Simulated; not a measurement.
# Repeaters on a long line

k repeaters of size h (resistance R0/h, input and output capacitance h C0 each) cut the line into k parts: t = k [0.69 (R0/h)(c Lr/k + 2 h C0) + 0.38 r c (Lr/k)^2 + 0.69 r (Lr/k) h C0]. The best size is h = sqrt(R0 c/(r C0)) for any k. Switched capacitance c Lr + 2 k h C0.

Parameters, values chosen for the exercise: resistance of a unit repeater R0 = 5300 ohm; input capacitance of a unit repeater C0 = 0.032 fF; length of the long line Lr = 3800 um.

r = 139.355 ohm/um
c = 0.208407 fF/um

The same in every row: best h = 15.74.

Results:
```
k     t at best h (ps)  t at h/2 (ps)  capacitance at best h (fF)  capacitance at h/2 (fF)
1              1.597e5        1.598e5                       793.0                    792.4
124               1682           1774                       916.8                    854.4
248               1069           1161                        1042                    916.8
413              850.6          942.6                        1208                    999.9
619              770.4          862.4                        1415                     1104
1155             776.3          868.3                        1955                     1374
1650             850.8          942.8                        2454                     1623
2475              1012           1104                        3285                     2038
```

Estimate the missing row, k = 825.

Computed row:
```
k    t at best h (ps)  t at h/2 (ps)  capacitance at best h (fF)  capacitance at h/2 (fF)
825             754.3          846.3                        1623                     1207
```

With this row back in the table: The delay goes from 1.60e5 through a minimum of 754 (at k = 825 among the rows listed) to 1010 ps; the continuous optimum is k = Lr sqrt(0.38 r c/(1.38 R0 C0)) = 825. At the best row, halving their size costs 12.2 % in delay and saves 25.6 % of the switched capacitance.

A small program, about 0.01 s, one thread, Intel Xeon 2.30GHz (shared host): `OMP_NUM_THREADS=1 python calculate.py 2100148 2100149 out.jsonl`
